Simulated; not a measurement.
# From one set of inputs to another, one input at a time

Model: Schottky barrier with interface states (Cowley-Sze model), image lowering and contact resistance. Computed by a small Python program. Command: `OMP_NUM_THREADS=1 python calculate.py 3005254 3005255 out.jsonl pinning ladder`. One thread of a shared host (Intel(R) Xeon(R) Processor @ 2.30GHz), about 0.01 s of CPU time with the checks.

An n-type semiconductor under a metal. The barrier lies between the Schottky-Mott limit phi_M - chi and the Bardeen limit E_g - E_n, E_n being the neutrality level of the interface states; the space-charge term of the full Cowley-Sze expression is left out.

The inputs printed are set A. Inputs not listed in the table keep their values of set A, so the rows need not describe a real material.

Inputs (values chosen for the exercise, with gap, mass and screening modelled on beta-Ga2O3): gap E_g = 4.86 eV; electron affinity chi = 3.83 eV; metal work function phi_M = 4.92 eV; neutrality level E_n above the valence band = 1.13 eV; interface-state density D = 6e+12 cm^-2 eV^-1; dipole layer thickness delta = 0.54 nm; dipole layer constant eps_i = 2; dielectric constant eps_s = 10.5; electron mass m_e = 0.271 m_0; valleys M_c = 1; donor density N = 1.1e+19 cm^-3; temperature T = 350 K; reverse bias V_r = 2.1 V.

Pinning factor from: interface states.

Constants: e = 1.602176634e-19 C; eps_0 = 8.8541878128e-12 F/m; k_B = 8.617333262e-05 eV/K; m_0 = 9.1093837015e-31 kg; k_B = 1.380649e-23 J/K; h = 6.62607015e-34 J s.

Method:
- S = 1/(1 + e^2 D delta/(eps_i eps_0)); for D per eV, e^2 D is the number e x D in SI units, with 1 cm^-2 = 1e4 m^-2.
- phi_B = S (phi_M - chi) + (1 - S)(E_g - E_n); the hole barrier is E_g - phi_B.
- N_c = 2 M_c (2 pi m_e k_B T/h^2)^(3/2); xi = E_c - E_F solves N = N_c F_1/2(-xi/k_B T) (bisection; full ionisation).
- F_1/2(eta) = (2/sqrt(pi)) int_0^infinity sqrt(x)/(1 + exp(x - eta)) dx, by the trapezoid rule in t = sqrt(x) with step 0.02 up to t = 12 (for eta < -12 by exp(eta) - exp(2 eta)/2^(3/2)).
- V_bi = phi_B - xi; W = sqrt(2 eps_s eps_0 (V_bi + V_r - k_B T/e)/(e N)); field at the metal E_m = e N W/(eps_s eps_0); image lowering sqrt(e E_m/(4 pi eps_s eps_0)).
- A* = 4 pi e m_e M_c k_B^2/h^3 (a simple valley count); J_s = A* T^2 exp(-phi/k_B T).
- J_0 uses phi_B; the reverse current uses phi_B less the image lowering, times 1 - exp(-V_r/k_B T).

Each row keeps all changes above it:
```
input moved                                          from       to  J_0 (A/cm^2)  thermionic reverse current (A/cm^2)  image lowering (eV)
set A                                                   -        -    1.9416e-18                           3.7652e-15              0.22832
electron affinity chi (eV)                           3.83     4.32    5.5515e-13                           8.8527e-10              0.22242
reverse bias V_r (V)                                  2.1      1.7    5.5515e-13                           7.0693e-10              0.21563
donor density N (cm^-3)                           1.1e+19  7.3e+16    5.5515e-13                           4.1441e-12              0.06063
neutrality level E_n above the valence band (eV)     1.13     1.79    7.9208e-11                           5.7561e-10              0.05982
temperature T (K)                                     350      300    9.5760e-14                           9.7430e-13              0.05997
interface-state density D (cm^-2 eV^-1)             6e+12  2.8e+14    5.2467e-43                           7.2365e-42              0.06784
dielectric constant eps_s                            10.5     8.47    5.2467e-43                           1.1449e-41              0.07970
```

J_0 goes from 1.94e-18 to 5.25e-43, a factor 2.70e-25 in all. The largest single move comes from interface-state density D (a factor 5.48e-30), and electron affinity chi works against it (a factor 286000). Thermionic reverse current goes from 3.77e-15 to 1.14e-41, a factor 3.04e-27 in all. The largest single move comes from interface-state density D (a factor 7.43e-30), and electron affinity chi works against it (a factor 235000). Image lowering goes from 0.228 to 0.0797, a factor 0.349 in all. The largest single move comes from donor density N (a factor 0.281), and dielectric constant eps_s works against it (a factor 1.17). The single moves hold for this order of the switches; the total does not depend on the order.

Caution (rows set A, electron affinity chi, reverse bias V_r): the semiconductor is degenerate: the k_B T/e term in W and the parabolic band are then rough. Caution (rows set A, electron affinity chi, reverse bias V_r): E_00 = (e hbar/2) sqrt(N/(m_e eps_s eps_0)) is above 0.3 k_B T, so tunnelling through the barrier adds to the thermionic currents, most of all under reverse bias. Caution (rows interface-state density D, dielectric constant eps_s): so small an emission current is nominal: generation, tunnelling and edge leakage set the real one.

Extremes, crossings and ranges named in words are read from the listed rows.
